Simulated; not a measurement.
Worked calculation: virtual-crystal alloy A(1-x)B(x) in sp3s* tight binding. Values are carried at full precision from step to step, so a last printed digit may differ when a step is redone from the rounded ones.

Virtual crystal: a(x) = (1 - x) aA + x aB (Vegard); the six levels are averaged linearly; the seven couplings follow Harrison's rule, V(x) a(x)^2 = (1 - x) V_A aA^2 + x V_B aB^2. No spin-orbit coupling and no disorder. Gaps are measured from the top of the valence band at Gamma; the Delta value is the minimum on (kx,0,0) for kx from 0.5 to 1.

Values chosen for the exercise (A near a published set for InAs, B for GaAs; such sets place X and L only to about 0.5 eV; shifted at random, so the results belong to these values and not to a real crystal): aA = 6.052 angstrom (lattice constant of A); aB = 5.65 angstrom (of B); pA = (-9.557, 0.908, -2.718, 3.706, 7.431, 6.733, -5.584, 1.84, 4.484, 3.039, 5.449, 3.364, 3.911) eV (order Esa, Epa, Esc, Epc, Exa, Exc, Vss, Vxx, Vxy, Vsapc, Vscpa, Vxapc, Vpaxc); pB = (-8.335, 1.044, -2.656, 3.667, 8.595, 6.765, -6.46, 1.954, 5.07, 4.491, 5.771, 4.832, 4.798) eV (the same for B); x = 0.68 (fraction of B).

## Parameters of the alloy

Form a(x) and the thirteen parameters.

a(x) = 5.7786 angstrom

parameters (eV): Esa -8.7260, Epa 1.0005, Esc -2.6758, Epc 3.6795, Exa 8.2225, Exc 6.7548, Vss -6.1593, Vxx 1.9160, Vxy 4.8697, Vsapc 3.9861, Vscpa 5.6641, Vxapc 4.3218, Vpaxc 4.4917

Against a plain linear average the 1/a^2 rule changes Vss by +20.3 meV and Vxy by -12.8 meV.

## Levels at Gamma

The parameters stand in the order Esa, Epa, Esc, Epc, Exa, Exc, Vss, Vxx, Vxy, Vsapc, Vscpa, Vxapc, Vpaxc. At k = 0 the s levels are the roots of [[Esa, Vss], [Vss, Esc]] and the p levels those of [[Epa, Vxx], [Vxx, Epc]]; the direct gap runs from the lower p root to the lower of the two upper roots.

s roots (eV): -12.5631  1.1612

p roots (eV): 0.0021  4.6778

direct gap = 1.1590 eV

The lowest empty level at Gamma is s-like.

## The Hamiltonian at X

sp3s* tight binding, nearest neighbours only: anion (a) at 0, cation (c) at a/4 (1,1,1), orbitals s, px, py, pz, s* on each; k in units of 2 pi/a. With phases e_j = exp(i (pi/2) k.n_j) for n = (1,1,1), (1,-1,-1), (-1,1,-1), (-1,-1,1): g0 = (e1+e2+e3+e4)/4, g1 = (e1+e2-e3-e4)/4, g2 = (e1-e2+e3-e4)/4, g3 = (e1-e2-e3+e4)/4. The diagonal holds the levels Esa, Epa, Exa (s*) and Esc, Epc, Exc. Anion-cation block: <sa|sc> = Vss g0; <sa|xc> = Vsapc g1; <xa|sc> = -Vscpa g1; <xa|xc> = Vxx g0; <xa|yc> = <ya|xc> = Vxy g3, <xa|zc> = <za|xc> = Vxy g2, <ya|zc> = <za|yc> = Vxy g1; <s*a|xc> = Vxapc g1; <xa|s*c> = -Vpaxc g1; y and z take g2 and g3 in place of g1; s-s* and s*-s* vanish.

k = (1,0,0); parameters in the order Esa, Epa, Esc, Epc, Exa, Exc, Vss, Vxx, Vxy, Vsapc, Vscpa, Vxapc, Vpaxc.

g0, g1, g2, g3: 0.0000  1.0000i  0.0000  0.0000

H (eV):
```
           sa       xa        ya        za       s*a        sc       xc       yc       zc       s*c
sa    -8.7260        0         0         0         0         0  3.9861i        0        0         0
xa          0   1.0005         0         0         0  -5.6641i        0        0        0  -4.4917i
ya          0        0    1.0005         0         0         0        0        0  4.8697i         0
za          0        0         0    1.0005         0         0        0  4.8697i        0         0
s*a         0        0         0         0    8.2225         0  4.3218i        0        0         0
sc          0  5.6641i         0         0         0   -2.6758        0        0        0         0
xc   -3.9861i        0         0         0  -4.3218i         0   3.6795        0        0         0
yc          0        0         0  -4.8697i         0         0        0   3.6795        0         0
zc          0        0  -4.8697i         0         0         0        0        0   3.6795         0
s*c         0  4.4917i         0         0         0         0        0        0        0    6.7548
```

## Levels at X

Diagonalise H; four bands are filled. The top of the valence band is the lower p root at Gamma.

levels (eV): -9.9834  -7.3281  -2.7105  -2.7105  2.0978  2.4870  7.3905  7.3905  9.9205  11.0615

gap from the valence top to X = 2.0957 eV

## The three valleys

The same at Gamma, along Delta and at L.

gaps (eV): Gamma 1.1590, Delta 2.0957, L 1.5580

position of the Delta minimum = 1.000 2 pi/a

In this model the alloy is direct, with its lowest valley at Gamma and the next 399 meV above. The bowing from disorder and bond relaxation, left out here, lowers real gaps, by tenths of an eV in badly matched pairs.

## Checks

- Direct gap from the blocks against the full matrix: both 1.15903.

A small program; command `OMP_NUM_THREADS=1 python calculate.py 1480753 1480754 out.jsonl`; about 0.04 s on one thread of a shared Intel(R) Xeon(R) Processor @ 2.30GHz.
